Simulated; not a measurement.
# Changing the temperature T

Model: Ellingham lines: oxide stability, oxygen pressures, gas ratios and reactions at interfaces. Computed by a small Python program. Command: `OMP_NUM_THREADS=1 python calculate.py 3020989 3020990 out.jsonl elling sweep`. One thread of a shared host (Intel(R) Xeon(R) Processor @ 2.30GHz), about 0.01 s of CPU time with the checks.

dG = dH - T dS with constant dH and dS, pure solids at unit activity unless said otherwise, pressures in bar. The gas reaction is 2 CO + O2 -> 2 CO2. Melting, changes of phase, lower oxides and carbides, which would bend or add lines, are left out.

Inputs (values chosen for the exercise, modelled on HfO2 (oxide 1) and WO2 (oxide 2)):

| quantity | value | unit |
|---|---|---|
| dH of oxide 1 | -1137 | kJ/mol O2 |
| dS of oxide 1 | -192 | J/(mol K) |
| dH of oxide 2 | -584.9 | kJ/mol O2 |
| dS of oxide 2 | -167 | J/(mol K) |
| dH of the gas reaction | -565 | kJ/mol O2 |
| dS of the gas reaction | -174 | J/(mol K) |
| metal atoms per O2 in oxide 1, n | 1 | - |
| activity of metal 1 in an alloy | 0.28 | - |
| gas ratio supplied, reducing over oxidising | 5 | - |
| dH of 2 C + O2 -> 2 CO | -223 | kJ/mol O2 |
| dS of 2 C + O2 -> 2 CO | 175 | J/(mol K) |

Reactions per mole of O2: Hf + O2 -> oxide 1; W + O2 -> oxide 2. Gas buffer: CO/CO2.

Constants: R = 8.314462618 J/(mol K).

Method:
- dG = dH - T dS; metal and oxide coexist at log10 p(O2) = dG/(R T ln 10).
- Metal 2 + oxide 1 -> metal 1 + oxide 2 has dG_x = dG_2 - dG_1 per mole of O2 moved. With metal 1 dissolved at activity a the reaction gains n R T ln a; it is at equilibrium for log10 a* = -dG_x/(n R T ln 10). The lines cross at T_x = (dH_2 - dH_1)/(dS_2 - dS_1).
- log10 p(O2) of the gas = dG_gas/(R T ln 10) - 2 log10(ratio); an oxide is in equilibrium with the ratio log10 r* = (dG_gas - dG_oxide)/(2 R T ln 10).
- With r* the gas ratio in equilibrium with oxide 1 (a higher ratio reduces it), r* = ratio at T_r = (dH_gas - dH_1)/(dS_gas - dS_1 + 2 R ln ratio), given only if between 300 and 2500 K. Carbon reduces oxide 1 at 1 bar of CO above T_C = (dH_C - dH_1)/(dS_C - dS_1); log10 p(CO) at T = (dG_1 - dG_C)/(2 R T ln 10).

One run for each value:

| temperature T (K) | log10 p(O2) of oxide 1 | log10 p(O2) of oxide 2 | log10 p(O2) of the gas | log10 r* of oxide 1 | log10 a* | log10 p(CO) |
|---|---|---|---|---|---|---|
| 500 | -108.75 | -52.380 | -51.333 | 29.408 | -56.371 | -38.157 |
| 638 | -83.06 | -39.163 | -38.566 | 22.945 | -43.895 | -27.830 |
| 775 | -66.60 | -30.698 | -30.389 | 18.806 | -35.905 | -21.216 |
| 912 | -55.09 | -24.776 | -24.669 | 15.910 | -30.315 | -16.589 |
| 1050 | -46.53 | -20.374 | -20.416 | 13.757 | -26.159 | -13.149 |
| 1190 | -39.88 | -16.950 | -17.109 | 12.084 | -22.928 | -10.475 |
| 1320 | -34.96 | -14.422 | -14.667 | 10.847 | -20.541 | -8.499 |
| 1460 | -30.65 | -12.203 | -12.523 | 9.762 | -18.446 | -6.765 |
| 1600 | -27.09 | -10.372 | -10.754 | 8.867 | -16.718 | -5.334 |

What does the table show, and why?

Over the rows, log10 p(O2) of oxide 1 rises from -109 to -27.1; log10 p(O2) of oxide 2 rises from -52.4 to -10.4; log10 p(O2) of the gas rises from -51.3 to -10.8. Against 1/T, log10 p(O2) of oxide 1 is a straight line of slope dH/(R ln 10) = -59390 K.

Caution (rows 500, 638, 775, 912, 1050): at 1 bar of CO this gas lies below the carbon line and would drop soot, so the ratio cannot be held. Caution (all rows): T_C lies far above the range where constant dH and dS hold.

Extremes, crossings and ranges named in words are read from the listed rows.
